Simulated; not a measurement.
# From extra budget if complete back to depth of the damage R_p

Model: transient enhanced diffusion after implantation: plus-n interstitials, dissolving clusters and loss to the surface. Computed by a small Python program. Command: `OMP_NUM_THREADS=1 python calculate.py 3002685 3002686 out.jsonl ted inv`. One thread of a shared host (Intel(R) Xeon(R) Processor @ 2.30GHz), about 0.01 s of CPU time with the checks.

The implant leaves n Q interstitials in clusters at depth R_p. While clusters last they hold the free interstitials at a supersaturation S = C_I/C_I*; interstitials drain to the surface, and the part f_I of the dopant diffusion that uses interstitials speeds up in proportion to S.

Inputs (values chosen for the exercise, modelled on boron in silicon):

| quantity | value | unit |
|---|---|---|
| dopant prefactor D0 | 0.854 | cm^2/s |
| dopant activation energy E | 3.47 | eV |
| interstitial share f_I of the diffusion | 1 | - |
| prefactor of D_I C_I* | 1.2e+26 | 1/(cm s) |
| activation energy of D_I C_I* | 5 | eV |
| prefactor S0 of the supersaturation | 6.9e-05 | - |
| energy E_S of the supersaturation | 1.56 | eV |
| implant dose Q | 1.4e+13 | 1/cm^2 |
| interstitials kept per ion n | 1.2 | - |
| surface recombination length L_s | 7.1 | nm |
| anneal (peak) temperature T | 1050 | C |

Anneal: isothermal.

Constants: k_B = 8.617333262e-05 eV/K.

Method:
- D* = D0 exp(-E/(k_B T)); D_I C_I* = P0 exp(-E_I/(k_B T)); S = 1 + S0 exp(E_S/(k_B T)); flux to the surface J = D_I C_I* (S - 1)/(R_p + L_s); D/D* = f_I S + (1 - f_I)/S, taking vacancies as depleted to 1/S. 1 nm = 1e-7 cm.
- Temperatures in kelvin are T(C) + 273.15.
- The clusters last tau = n Q/J. If they dissolve fully at this T, the extra budget is (D/D* - 1) D* tau.

Task: A run gave the result below. Find the depth of the damage R_p, known to lie between 13 and 34 nm.

extra budget if complete = 2.352418e-13 cm^2

Result:

Each step takes the trial c = (a f_b - b f_a)/(f_b - f_a), f being the result less the target and a, b, c the logarithms of the listed values; c replaces end b, the old b replaces a if the sign of f changed, and otherwise f_a is halved.

Scan of the range:

| depth of the damage R_p (nm) | extra budget if complete (cm^2) |
|---|---|
| 13.0 | 1.61598e-13 |
| 15.3 | 1.80089e-13 |
| 17.9 | 2.00993e-13 |
| 21.0 | 2.25916e-13 |
| 24.7 | 2.55663e-13 |
| 29.0 | 2.90233e-13 |
| 34.0 | 3.30432e-13 |

False position (Illinois rule, in the logarithm of the input) inside the bracket:

| step | end a | end b | trial | extra budget if complete (cm^2) |
|---|---|---|---|---|
| 1 | 21.0000 | 24.7000 | 22.0961 | 2.34728e-13 |
| 2 | 24.7000 | 22.0961 | 22.1566 | 2.35214e-13 |
| 3 | 24.7000 | 22.1566 | 22.1630 | 2.35266e-13 |
| 4 | 22.1566 | 22.1630 | 22.1600 | 2.35242e-13 |
| 5 | 22.1630 | 22.1600 | 22.1600 | 2.35242e-13 |

Extra budget if complete rises at every point of a 13-point scan of the range (every second point is shown), so one value fits; it is bracketed by 21.0 and 24.7. The scan shows a straight line, so linear interpolation between any two rows gives the answer at once. Answer: depth of the damage R_p = 22.16 nm.
